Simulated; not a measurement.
# Interstitial-substitutional diffusion of a fast metal impurity in a wafer (kick-out and dissociative mechanisms), step by step

A worked calculation. Computed by a small Python program that keeps every step. Command: `OMP_NUM_THREADS=1 python calculate.py 3017205 3017206 out.jsonl kickout walk`. One thread of a shared host (Intel(R) Xeon(R) Processor @ 2.30GHz), about 0.3 s of CPU time with the checks. Intermediate numbers are printed to about 6 digits and carried at full precision; extremes and crossings named in words are read from the listed rows.

The metal moves as an interstitial A_i and dissolves on lattice sites either by kicking out a self-interstitial (A_i = A_s + I) or by filling a vacancy (A_i + V = A_s). With A_i at its solubility, local equilibrium and c = C_s/C_s*, self-interstitials and vacancies obey C_I/C_I* = 1/c and C_V/C_V* = c.

Inputs (values chosen for the exercise, loosely like those of a heavy transition metal in silicon):
```
quantity                            value      unit
prefactor of D_i C_i*             5.5e+22  1/(cm s)
energy of D_i C_i*                   3.06        eV
prefactor of D_I C_I*             1.4e+26  1/(cm s)
energy of D_I C_I*                   4.92        eV
prefactor of D_V C_V*             5.4e+22  1/(cm s)
energy of D_V C_V*                   4.16        eV
prefactor of the solubility C_s*  2.3e+24    1/cm^3
energy of C_s*                       2.08        eV
temperature T                        1200         C
wafer thickness d                     725        um
time t                                200         s
```

Constants: k_B = 8.617333262e-05 eV/K.

## Effective diffusivities

Each transport product and the solubility is prefactor x exp(-energy/(k_B T)). D_A = D_i C_i*/C_s*, D_K = D_I C_I*/C_s*, D_F = D_V C_V*/C_s*. Temperatures in kelvin are T(C) + 273.15.

solubility C_s* = 1.76141e+17 1/cm^3

D_A = 1.06161e-05 cm^2/s

D_K = 1.17086e-08 cm^2/s

D_F = 1.79804e-09 cm^2/s

D_A is 790 times D_K + D_F: in a crystal free of sinks, and as long as D_K/c stays well below D_A, the removal of self-interstitials or the supply of vacancies limits its uptake.

## Diffusivity against concentration

In defect-free silicon dc/dt = d/dx [(D_K/c^2 + D_F) dc/dx], c = 1 at both faces. D_K = D_I C_I*/C_s* and D_F = D_V C_V*/C_s*. The two terms are equal at c* = sqrt(D_K/D_F). Take c = 1, 0.5, 0.2, 0.1, 0.03 and 0.01.

c* = 2.55184

Effective diffusivity (cm^2/s):
```
c     kick-out term        total
1.00    1.17086e-08  1.35067e-08
0.50    4.68345e-08  4.86325e-08
0.20    2.92715e-07  2.94514e-07
0.10    1.17086e-06  1.17266e-06
0.03    1.30096e-05  1.30114e-05
0.01    1.17086e-04  1.17088e-04
```

c* exceeds 1, so kick-out leads at every c reached in in-diffusion. As c falls towards D_K/D_A = 0.0011 the supply of A_i no longer keeps up, and the kick-out term levels off as D_K/(c + D_K/D_A)^2.

## Closed forms

Pure kick-out: the centre rises as c_m = (2/d) sqrt(pi D_K t) while c_m is small. Pure dissociative or sink-rich cases give erfc profiles with depth 2 sqrt(D_F t) or 2 sqrt(D_A t). The short time that the interstitial metal needs to fill the wafer is neglected.

centre value c_m, closed form = 0.0748229

depth 2 sqrt(D_F t) = 11.9935 um

depth 2 sqrt(D_A t) = 921.570 um

Caution: the depth 2 sqrt(D_A t) exceeds half the wafer, so in a sink-rich wafer the profiles from the two faces overlap and a single erfc no longer holds.

## Profile at time t

Numerical solution on half the wafer: 70 cells graded towards the face (edges at (d/2)(j/70)^2.5), flux = -gradient of the potential u = -D_K/c + D_F c, start c = 1e-4, stiff integration with tolerance 1e-6; results hold three digits (further zeros are padding). Metal per area = 2 C_s* x integral of c over the half wafer.

Profile:
```
depth (um)       c  erfc with D_F alone
0.72         0.946                0.932
1.8          0.873                0.832
3.6          0.773                0.671
11           0.524                0.195
36           0.261             2.19e-05
72           0.164               < 1e-7
140          0.107               < 1e-7
250         0.0804               < 1e-7
340         0.0746               < 1e-7
```

centre value c, numerical = 0.0743

metal dissolved per area = 1.81e+15 1/cm^2

c drops to 0.524 within 3 % of the half thickness and is 0.0743 at the centre: a U-shaped profile, since D_K/c^2 is small at the faces and large inside. The closed form gives 0.0748 at the centre.

Checks made by the program: numerical centre value without vacancies against the square-root law, at c_m = 0.03 (relative difference 3e-03).
